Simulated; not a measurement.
Worked calculation: transient enhanced diffusion after implantation: plus-n interstitials, dissolving clusters and loss to the surface. Computed by a small Python program that keeps every step. Command: `OMP_NUM_THREADS=1 python calculate.py 3012012 3012013 out.jsonl ted walk`. One thread of a shared host (Intel(R) Xeon(R) Processor @ 2.30GHz), about 0.01 s of CPU time with the checks. Intermediate numbers are printed to about 6 digits and carried at full precision; extremes and crossings named in words are read from the listed rows.

The implant leaves n Q interstitials in clusters at depth R_p. While clusters last they hold the free interstitials at a supersaturation S = C_I/C_I*; interstitials drain to the surface, and the part f_I of the dopant diffusion that uses interstitials speeds up in proportion to S.

Inputs (values chosen for the exercise, modelled on arsenic in silicon):

| quantity | value | unit |
|---|---|---|
| dopant prefactor D0 | 10.3 | cm^2/s |
| dopant activation energy E | 3.98 | eV |
| interstitial share f_I of the diffusion | 0.4 | - |
| prefactor of D_I C_I* | 1.5e+26 | 1/(cm s) |
| activation energy of D_I C_I* | 4.96 | eV |
| prefactor S0 of the supersaturation | 7.8e-05 | - |
| energy E_S of the supersaturation | 1.45 | eV |
| implant dose Q | 8.2e+13 | 1/cm^2 |
| interstitials kept per ion n | 1 | - |
| depth of the damage R_p | 16 | nm |
| surface recombination length L_s | 1.1 | nm |
| starting width of the dopant profile sigma_0 | 4.1 | nm |
| anneal (peak) temperature T | 975 | C |
| hold time t | 780 | s |

Anneal: isothermal.

Constants: k_B = 8.617333262e-05 eV/K.

## Rates at the anneal temperature

D* = D0 exp(-E/(k_B T)); D_I C_I* = P0 exp(-E_I/(k_B T)); S = 1 + S0 exp(E_S/(k_B T)); flux to the surface J = D_I C_I* (S - 1)/(R_p + L_s); D/D* = f_I S + (1 - f_I)/S, taking vacancies as depleted to 1/S. 1 nm = 1e-7 cm. Temperatures in kelvin are T(C) + 273.15.

equilibrium diffusivity D* = 8.75788e-16 cm^2/s

D_I C_I* = 1.40803e+06 1/(cm s)

supersaturation S = 56.8345

flux J = 4.59745e+13 1/(cm^2 s)

enhancement D/D* = 22.7443

## Duration and total effect at this temperature

The clusters last tau = n Q/J. If they dissolve fully at this T, the extra budget is (D/D* - 1) D* tau.

duration tau = 1.78360 s

extra budget if complete = 3.39658e-14 cm^2

For f_I S well above 1 this is f_I n Q (R_p + L_s) D*/(D_I C_I*) = 3.49e-14 cm^2, which does not depend on S.

## The anneal

Isothermal: T is constant for the time t. Integrate dN/dt = -J while N > 0 from N = n Q, and d(Dt)/dt = D* (D/D*) while N > 0, D* afterwards; sigma^2 = sigma_0^2 + 2 (Dt).

budget (Dt) with the transient = 7.17081e-13 cm^2

budget without it = 6.83115e-13 cm^2

share of interstitials left = 0

final width sigma = 12.6580 nm

width without the transient = 12.3868 nm

The clusters are gone before the end. The budget is 1.05 times the equilibrium one. Caution: at doses this high heavy ions amorphise the silicon, boron forms immobile clusters with interstitials, and loops may form; each changes the number of interstitials released. Caution: a constant S is a simplification: real clusters ripen, so S falls during the anneal; extrinsic diffusion, dopant clustering and the effect of the surface on the dopant profile are ignored.

## Complete anneals at different temperatures

Each row is isothermal and lasts just tau = n Q/J; total budget D* (D/D*) tau, equilibrium part D* tau; sigma^2 = sigma_0^2 + 2 (Dt).

Removing all clusters:

| T (C) | S | tau (s) | total budget (cm^2) | equilibrium part (cm^2) | sigma (nm) |
|---|---|---|---|---|---|
| 700 | 2520.98 | 1.80433e+04 | 4.58186e-13 | 4.54372e-16 | 10.4138 |
| 750 | 1083.50 | 2.33344e+03 | 2.58970e-13 | 5.97531e-16 | 8.2828 |
| 800 | 504.10 | 3.65135e+02 | 1.54456e-13 | 7.65993e-16 | 6.9066 |
| 850 | 251.33 | 6.73957e+01 | 9.65597e-14 | 9.60475e-16 | 6.0102 |
| 900 | 133.19 | 1.43669e+01 | 6.29424e-14 | 1.18133e-15 | 5.4220 |
| 950 | 74.55 | 3.47514e+00 | 4.26107e-14 | 1.42859e-15 | 5.0331 |
| 1000 | 43.85 | 9.39718e-01 | 2.98754e-14 | 1.70201e-15 | 4.7734 |
| 1050 | 27.00 | 2.80510e-01 | 2.16592e-14 | 2.00109e-15 | 4.5980 |
| 1100 | 17.37 | 9.14400e-02 | 1.62314e-14 | 2.32516e-15 | 4.4784 |

tau falls by a factor 200000 from the first row to the last, with an activation energy near E_I - E_S = 3.51 eV. The total budget goes from 4.58e-13 to 1.62e-14 cm^2: a hotter anneal gives less diffusion, as D*/(D_I C_I*) falls with an energy E_I - E = 0.98 eV. This is why damage is removed hot and fast.

Checks made by the program: budget against direct integration (relative difference below 1e-10).
